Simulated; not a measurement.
Silicon, its oxide and volatile SiO: active and passive oxidation, oxide removal in vacuum and hydrogen: one step, computed by a small program. Command: `OMP_NUM_THREADS=1 python calculate.py 3007906 3007907 out.jsonl sioeq walk`. One thread of a shared host (Intel(R) Xeon(R) Processor @ 2.30GHz), about 0.01 s of CPU time with the checks.

Ideal gases, pure solids, standard pressure 1e5 Pa; N_Si = 49.9 atoms/nm^3, N_ox = 22.1 SiO2/nm^3, masses SiO 44.085 u and O2 31.998 u.

Task: Active or passive. At the Si/SiO2 contact p_eq(SiO) = 1e5 Pa x exp[-(dH - T dS)/(2 R T)]. Molecular flow: each O2 that sticks makes two SiO. The surface stays bare (active) while 2 s p_ox/sqrt(M_O2) < alpha p_eq/sqrt(M_SiO), so p_c = alpha p_eq sqrt(M_O2/M_SiO)/(2 s). Etch rate when active = 2 s x flux of O2/N_Si. p_ox = y p.

Inputs (values chosen for the exercise, modelled on the Si-O-H system):

| quantity | value | unit |
|---|---|---|
| dH of Si + SiO2 -> 2 SiO(g) | 685.7 | kJ/mol |
| dS of Si + SiO2 -> 2 SiO(g) | 337 | J/(mol K) |
| temperature T | 1260 | K |
| total pressure p | 1 | Pa |
| oxidant fraction y | 14000 | ppm |
| sticking coefficient s | 0.0097 | - |
| evaporation coefficient alpha of SiO | 0.029 | - |

Ambient: O2 at low pressure (molecular flow).

Constants: R = 8.314462618 J/(mol K); u = 1.6605390666e-27 kg; k_B = 1.380649e-23 J/K.

Give: oxidant pressure p_ox; critical pressure p_c; p_ox/p_c; etch rate at min(p_ox, p_c); temperature above which the surface stays bare.

Result:

oxidant pressure p_ox = 0.014 Pa

critical pressure p_c = 0.49368 Pa

p_ox/p_c = 0.028359

etch rate at min(p_ox, p_c) = 4.2853 nm/min

temperature above which the surface stays bare = 1136.3 K

Active: the surface is free of oxide and is etched in step with the oxidant pressure.
